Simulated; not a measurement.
Worked calculation: diffusion-limited precipitation (Ham) of oxygen in silicon, with curvature and internal gettering. Computed by a small Python program that keeps every step. Command: `OMP_NUM_THREADS=1 python calculate.py 3010216 3010217 out.jsonl oxyprecip walk`. One thread of a shared host (Intel(R) Xeon(R) Processor @ 2.30GHz), about 0.01 s of CPU time with the checks. Intermediate numbers are printed to about 5 digits and carried at full precision; extremes and crossings named in words are read from the listed rows.

N equal spheres grow from a supersaturated solution; each draws the steady flux of an isolated sphere, and the matrix concentration C falls as they grow.

Inputs (values chosen for the exercise, modelled on interstitial oxygen and iron in Czochralski silicon):

| quantity | value | unit |
|---|---|---|
| oxygen concentration C0 | 5.7e+17 | 1/cm^3 |
| solubility prefactor | 7.8e+22 | 1/cm^3 |
| solubility energy | 1.53 | eV |
| diffusion prefactor | 0.12 | cm^2/s |
| diffusion energy | 2.55 | eV |
| oxygen density in the precipitate C_p | 4.6e+22 | 1/cm^3 |
| interface energy gamma | 0.55 | J/m^2 |
| precipitate density N | 1.1e+10 | 1/cm^3 |
| starting radius r0 | 1.1 | nm |
| temperature T | 1000 | C |
| time t | 0.6 | h |
| metal diffusion prefactor | 0.0011 | cm^2/s |
| metal diffusion energy | 0.671 | eV |
| gettering temperature T_g | 300 | C |

Constants: k_B = 8.617333262e-05 eV/K; k_B = 1.380649e-23 J/K.

## Solubility, diffusivity and critical radius

C* and D are prefactor x exp(-energy/(k_B T)); S = C0/C*; capillary length l = 2 gamma/(C_p k_B T); critical radius r_c = l/ln S (strain ignored). Temperatures in kelvin are T(C) + 273.15.

solubility C* = 6.8481e+16 1/cm^3

diffusivity D = 9.6600e-12 cm^2/s

supersaturation S = 8.3234

capillary length l = 1.3604 nm

critical radius r_c = 0.64199 nm

r0 is 1.71 times r_c, so the particles grow.

## Ham scales

Final radius without curvature: r_f = (r0^3 + 3 (C0 - C*)/(4 pi N C_p))^(1/3); time constant tau = 1/(4 pi N D r_f). Early law: r^2 = r0^2 + 2 D t (C0 - C*)/C_p.

final radius r_f = 61.851 nm

time constant tau = 33.633 h

radius from the early law = 6.8343 nm

## Growth for the time t

dr/dt = D (C - C* exp(l/r))/(C_p r), C = C0 - (4 pi/3) N C_p (r^3 - r0^3), integrated adaptively (tolerance 1e-10); oxygen precipitated = C0 - C, its share of the excess = (C0 - C)/(C0 - C*).

radius r = 6.6175 nm

oxygen precipitated = 6.1139e+14 1/cm^3

share of the excess precipitated = 0.0012191

t/tau = 0.0178: depletion is not yet felt.

## Full kinetics against the limiting laws

Share precipitated = (4 pi/3) N C_p (r^3 - r0^3)/(C0 - C*). Early law as above; Avrami form 1 - exp(-(2t/(3 tau))^(3/2)), which has the early slope for r0 = 0; late law 1 - share proportional to exp(-t/tau). Early-law shares above 1 are formal, as that law ignores depletion.

Course of precipitation:

| t/tau | t (h) | r (nm) | share, full | share, early law | share, Avrami |
|---|---|---|---|---|---|
| 0.03 | 1.01 | 8.597 | 2.6801e-03 | 2.8902e-03 | 2.8244e-03 |
| 0.10 | 3.36 | 15.747 | 1.6496e-02 | 1.7330e-02 | 1.7066e-02 |
| 0.20 | 6.73 | 22.195 | 4.6201e-02 | 4.8854e-02 | 4.7520e-02 |
| 0.40 | 13.45 | 30.922 | 1.2495e-01 | 1.3795e-01 | 1.2865e-01 |
| 0.70 | 23.54 | 39.617 | 2.6278e-01 | 3.1911e-01 | 2.7297e-01 |
| 1.00 | 33.63 | 45.575 | 4.0006e-01 | 5.4471e-01 | 4.1977e-01 |
| 1.50 | 50.45 | 52.031 | 5.9531e-01 | 1.0005e+00 | 6.3212e-01 |
| 2.00 | 67.27 | 55.881 | 7.3748e-01 | 1.5401e+00 | 7.8553e-01 |
| 3.00 | 100.90 | 59.614 | 8.9535e-01 | 2.8291e+00 | 9.4089e-01 |
| 4.00 | 134.53 | 60.987 | 9.5866e-01 | 4.3554e+00 | 9.8715e-01 |

The share grows as t^1.49 between the second and third rows (3/2 for negligible r0). The early law is within 10 % in 3 of the 10 rows. Between the last rows 1 - share decays at a rate 0.93/tau (1/tau in the late limit without curvature). The Avrami form gives 0.632 against 0.595 at 1.5 tau and 0.987 against 0.959 at 4 tau; its exponent keeps growing as t^(3/2), and it leaves out the curvature that keeps some oxygen in solution.

## Gettering of a fast metal

The precipitates act as perfect sinks: tau_g = 1/(4 pi N r D_m) with r after the time t, D_m = prefactor x exp(-energy/(k_B T_g)); mean spacing N^(-1/3).

metal diffusivity D_m = 1.3842e-09 cm^2/s

gettering time tau_g = 7897.6 s

mean spacing = 4.4964 um

Caution: one size class, no nucleation, no strain and no self-interstitials: real distributions coarsen, and the sinks work only while the metal is supersaturated.

Checks made by the program: integration without curvature against Ham's closed form (relative difference 2e-10).
